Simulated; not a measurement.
Worked calculation: virtual-crystal alloy A(1-x)B(x) in sp3s* tight binding. Values are carried at full precision from step to step, so a last printed digit may differ when a step is redone from the rounded ones.

Virtual crystal: a(x) = (1 - x) aA + x aB (Vegard); the six levels are averaged linearly; the seven couplings follow Harrison's rule, V(x) a(x)^2 = (1 - x) V_A aA^2 + x V_B aB^2. No spin-orbit coupling and no disorder. Gaps are measured from the top of the valence band at Gamma; the Delta value is the minimum on (kx,0,0) for kx from 0.5 to 1.

Inputs chosen for the exercise (A near a published set for AlAs, B for GaAs; such sets place X and L only to about 0.5 eV; the results hold for these values, not for the real material): aA = 5.662 angstrom (lattice constant of A); aB = 5.647 angstrom (of B); pA = (-7.538, 0.982, -1.162, 3.577, 7.49, 6.722, -6.658, 1.885, 4.275, 5.102, 5.506, 4.523, 5.012) eV (order Esa, Epa, Esc, Epc, Exa, Exc, Vss, Vxx, Vxy, Vsapc, Vscpa, Vxapc, Vpaxc); pB = (-8.323, 1.039, -2.651, 3.658, 8.581, 6.74, -6.473, 1.948, 5.097, 4.463, 5.794, 4.832, 4.816) eV (the same for B); x = 0.41 (fraction of B).

## Parameters of the alloy

Form a(x) and the thirteen parameters.

a(x) = 5.6559 angstrom

parameters (eV): Esa -7.8598, Epa 1.0054, Esc -1.7725, Epc 3.6102, Exa 7.9373, Exc 6.7294, Vss -6.5824, Vxx 1.9108, Vxy 4.6110, Vsapc 4.8408, Vscpa 5.6237, Vxapc 4.6493, Vpaxc 4.9319

Against a plain linear average the 1/a^2 rule changes Vss by -0.2 meV and Vxy by -1.0 meV.

## Levels at Gamma

The parameters stand in the order Esa, Epa, Esc, Epc, Exa, Exc, Vss, Vxx, Vxy, Vsapc, Vscpa, Vxapc, Vpaxc. At k = 0 the s levels are the roots of [[Esa, Vss], [Vss, Esc]] and the p levels those of [[Epa, Vxx], [Vxx, Epc]]; the direct gap runs from the lower p root to the lower of the two upper roots.

s roots (eV): [-12.0682, 2.4359]

p roots (eV): [-0.0046, 4.6202]

direct gap = 2.4405 eV

The lowest empty level at Gamma is s-like.

## The Hamiltonian at L

sp3s* tight binding, nearest neighbours only: anion (a) at 0, cation (c) at a/4 (1,1,1), orbitals s, px, py, pz, s* on each; k in units of 2 pi/a. With phases e_j = exp(i (pi/2) k.n_j) for n = (1,1,1), (1,-1,-1), (-1,1,-1), (-1,-1,1): g0 = (e1+e2+e3+e4)/4, g1 = (e1+e2-e3-e4)/4, g2 = (e1-e2+e3-e4)/4, g3 = (e1-e2-e3+e4)/4. The diagonal holds the levels Esa, Epa, Exa (s*) and Esc, Epc, Exc. Anion-cation block: <sa|sc> = Vss g0; <sa|xc> = Vsapc g1; <xa|sc> = -Vscpa g1; <xa|xc> = Vxx g0; <xa|yc> = <ya|xc> = Vxy g3, <xa|zc> = <za|xc> = Vxy g2, <ya|zc> = <za|yc> = Vxy g1; <s*a|xc> = Vxapc g1; <xa|s*c> = -Vpaxc g1; y and z take g2 and g3 in place of g1; s-s* and s*-s* vanish.

k = (1/2,1/2,1/2); parameters in the order Esa, Epa, Esc, Epc, Exa, Exc, Vss, Vxx, Vxy, Vsapc, Vscpa, Vxapc, Vpaxc.

g0, g1, g2, g3: [0.3536-0.3536i, -0.3536+0.3536i, -0.3536+0.3536i, -0.3536+0.3536i]

H (eV):
```
                  sa               xa               ya               za              s*a               sc
sa           -7.8598                0                0                0                0  -2.3272+2.3272i
xa                 0           1.0054                0                0                0   1.9883-1.9883i
ya                 0                0           1.0054                0                0   1.9883-1.9883i
za                 0                0                0           1.0054                0   1.9883-1.9883i
s*a                0                0                0                0           7.9373                0
sc   -2.3272-2.3272i   1.9883+1.9883i   1.9883+1.9883i   1.9883+1.9883i                0          -1.7725
xc   -1.7115-1.7115i   0.6756+0.6756i  -1.6302-1.6302i  -1.6302-1.6302i  -1.6438-1.6438i                0
yc   -1.7115-1.7115i  -1.6302-1.6302i   0.6756+0.6756i  -1.6302-1.6302i  -1.6438-1.6438i                0
zc   -1.7115-1.7115i  -1.6302-1.6302i  -1.6302-1.6302i   0.6756+0.6756i  -1.6438-1.6438i                0
s*c                0   1.7437+1.7437i   1.7437+1.7437i   1.7437+1.7437i                0                0

                  xc               yc               zc             s*c
sa   -1.7115+1.7115i  -1.7115+1.7115i  -1.7115+1.7115i               0
xa    0.6756-0.6756i  -1.6302+1.6302i  -1.6302+1.6302i  1.7437-1.7437i
ya   -1.6302+1.6302i   0.6756-0.6756i  -1.6302+1.6302i  1.7437-1.7437i
za   -1.6302+1.6302i  -1.6302+1.6302i   0.6756-0.6756i  1.7437-1.7437i
s*a  -1.6438+1.6438i  -1.6438+1.6438i  -1.6438+1.6438i               0
sc                 0                0                0               0
xc            3.6102                0                0               0
yc                 0           3.6102                0               0
zc                 0                0           3.6102               0
s*c                0                0                0          6.7294
```

## Levels at L

Diagonalise H; four bands are filled. The top of the valence band is the lower p root at Gamma.

levels (eV): [-10.4983, -6.4415, -1.2036, -1.2036, 2.2839, 3.5759, 5.8191, 5.8191, 9.2331, 11.4969]

gap from the valence top to L = 2.2885 eV

## The three valleys

The same at Gamma, along Delta and at L.

gaps (eV): Gamma 2.4405, Delta 2.1866, L 2.2885

position of the Delta minimum = 0.910 2 pi/a

In this model the alloy is indirect, with its lowest valley at the Delta line and the next 102 meV above. So small a spacing lies within the error of the model, so its order says little about the real alloy. The bowing from disorder and bond relaxation, left out here, lowers real gaps, by tenths of an eV in badly matched pairs.

## Checks

- Direct gap from the blocks against the full matrix: both 2.44049.

A small program; command `OMP_NUM_THREADS=1 python calculate.py 1452864 1452865 out.jsonl`; about 0.1 s on one thread of a shared Intel(R) Xeon(R) Processor @ 2.30GHz.
